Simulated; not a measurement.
Gas equilibrium in the Si-H-Cl system over solid silicon: deposition, etching and selectivity: one step, computed by a small program. Command: `OMP_NUM_THREADS=1 python calculate.py 3001365 3001366 out.jsonl sicl walk`. One thread of a shared host (Intel(R) Xeon(R) Processor @ 2.30GHz), about 0.2 s of CPU time with the checks.

Ideal gas over pure silicon; species H2, HCl, SiCl4, SiHCl3, SiH2Cl2, SiCl2; Cl2 and SiH4 are negligible. Pressures in bar.

Task: Deposition or etching. (Si/Cl) in equilibrium = sum of silicon species/(sum c p). Yield = 1 - (Si/Cl)eq/(Si/Cl)feed: positive for deposition, negative for etching. The feed is at the boundary when y_s/(Cl per H2) equals the equilibrium ratio.

Inputs (values chosen for the exercise, modelled on the Si-H-Cl system): temperature T = 1360 K.

Silicon source: SiH2Cl2.

partial pressures (bar): H2 0.09970394, HCl 2.930487e-04, SiCl4 7.437595e-10, SiHCl3 2.938952e-08, SiH2Cl2 6.351789e-08, SiCl2 2.918050e-06

Si/Cl in the feed = 0.5

Give: Si/Cl in equilibrium; equilibrium yield; share of chlorine as HCl.

Result:

Si/Cl in equilibrium = 0.01007

equilibrium yield = 0.9799

share of chlorine as HCl = 0.9798

Up to 98 % of the silicon fed can deposit.
